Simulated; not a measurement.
What each parameter does: Kronig-Penney superlattice by transfer matrices.

Wells (width a, potential 0, mass mw) alternate with barriers (width b, height V0, mass mb); period d = a + b; c = hbar^2/2m0. The vector (psi, psi'/m) is continuous, and a layer of thickness t carries it by M = [[cos kt, (m/k) sin kt], [-(k/m) sin kt, cos kt]] with k = sqrt(m (E - V)/c); for E < V, k = i kappa gives [[cosh, (m/kappa) sinh], [(kappa/m) sinh, cosh]] of kappa t. A Bloch state obeys cos(q d) = tr(Mb Mw)/2.

Constants: hbar^2/2m0 = 3.80998211 eV angstrom^2.

Inputs chosen for the exercise (near those of a GaAs superlattice with barriers of AlAs, Gamma valley only: the X edge of AlAs, about 0.2 eV up, is left out; shifted at random, so the results belong to these values and not to a real crystal): a = 29 angstrom (well width); b = 14 angstrom (barrier width); V0 = 1.039 eV (barrier height); mw = 0.0659 m0 (mass in the wells); mb = 0.149 m0 (mass in the barriers).

Bottom and width of the first miniband, the gap above it, and m_z = -2 c f'/d^2 with f = tr M/2.

One parameter was then changed.

Results before and after:
```
case     bottom (eV)  width (meV)  gap (meV)  m_z (m0)
base          0.2020         47.3      590.2    0.2029
changed       0.2278         57.6      655.4    0.1951
```

Which of these changes was made? (a) a = 26 angstrom; (b) mw = 0.0593 m0; (c) b = 16 angstrom; (d) mb = 0.1266 m0; (e) V0 = 1.195 eV.

Answer: (a) a = 26 angstrom. Of the candidates, run in turn, only this one gives the changed row.

All candidates:
```
case             bottom (eV)  width (meV)  gap (meV)  m_z (m0)
base                  0.2020         47.3      590.2    0.2029
a = 26 angstrom       0.2278         57.6      655.4    0.1951
b = 16 angstrom       0.2084         33.0      607.3    0.2556
V0 = 1.195 eV         0.2181         39.8      641.7    0.2349
mw = 0.0593 m0        0.2069         50.6      626.8    0.1901
mb = 0.1266 m0        0.2081         60.0      572.9    0.1654
```

A small program: `OMP_NUM_THREADS=1 python calculate.py 1280590 1280591 out.jsonl`; about 0.2 s, one thread, shared Intel(R) Xeon(R) Processor @ 2.30GHz.
